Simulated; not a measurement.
Schottky barriers and band offsets from neutrality levels, step by step. Values are carried at full precision from step to step, so a last printed digit may differ when a step is redone from the rounded ones.

Pinning factor S = 1/(1 + 0.1 (eps - 1)^2); depth of the neutrality level below vacuum PhiN = chi + Eg - EN. Barrier for electrons phi_n = S (WM - PhiN) + (PhiN - chi), for holes phi_p = Eg - phi_n; effective work function PhiN + S (WM - PhiN).

Constants: e^2/(4 pi eps0) = 14.39964547 eV angstrom.

Values chosen for the exercise:
- Eg1 = 0.66 eV (gap of material 1, near Ge)
- chi1 = 4.05 eV (its electron affinity)
- eps1 = 16.47 (its optical dielectric constant)
- EN1 = 0.08 eV (its neutrality level above the valence top)
- WM = 5.69 eV (work function of a metal)
- Eg2 = 5.75 eV (gap of material 2, near HfO2)
- chi2 = 2.39 eV (its electron affinity)
- eps2 = 3.94 (its optical dielectric constant)
- EN2 = 3.5 eV (its neutrality level above the valence top)
- dl = 2.4 angstrom (width of the interface dipole layer)
- ei = 1.5 (its dielectric constant)

## Barrier of a metal contact

Compare with the Schottky-Mott value WM - chi (S = 1) and full pinning (S = 0).

S = 0.0401
PhiN = 4.630 eV
phi_n = 0.623 eV
phi_p = 0.037 eV
phi_n for S = 1 and S = 0 (eV): 1.640  0.580

The barrier lies 4 % of the way from the pinned to the Schottky-Mott value.

## Band offsets of two materials

Offset of the conduction edges, dEc = Ec(2) - Ec(1) = (chi1 - PhiN1) - (chi2 - PhiN2) + S (PhiN1 - PhiN2), PhiN = chi + Eg - EN, S = 1/(1 + 0.1 (eps - 1)^2) of the material with the wider gap; dEv = Ev(1) - Ev(2) = Eg2 - Eg1 - dEc.

Compare with the affinity rule (S = 1) and aligned neutrality levels (S = 0).

PhiN1, PhiN2 (eV): 4.630  4.640

S = 0.5364
dEc = 1.665 eV
dEv = 3.425 eV
dEc for S = 1 and S = 0 (eV): 1.660  1.670

As a gate insulator on material 1, material 2 should offer 1 eV at each edge; it does at both (smaller barrier 1.66 eV, for electrons).

## The density of gap states that S implies

S and PhiN are those of material 1, from the metal contact. In the picture of a dipole layer, S = 1/(1 + 4 pi (e^2/4 pi eps0) D dl/ei) with D states per area and energy. The charge in the gap states is D (WM - PhiN) S electrons missing per area, and the dipole step is (1 - S)(WM - PhiN). 1 angstrom^-2 = 1e16 cm^-2.

D = 8.266e+14 1/(cm^2 eV)
electrons missing from the gap states (negative: in excess) = 3.51e+13 cm^-2
dipole step = 1.017 eV

A surface holds about 1e15 atoms per cm^2, so 3.5 % of an electron per atom makes this step.

## Checks

- Offset for S = 1 against the difference of the affinities (eV): both 1.660.

(a small program, `OMP_NUM_THREADS=1 python calculate.py 1880630 1880631 out.jsonl`, Intel(R) Xeon(R) Processor @ 2.30GHz, 1 thread, shared host, about 0.01 s.)
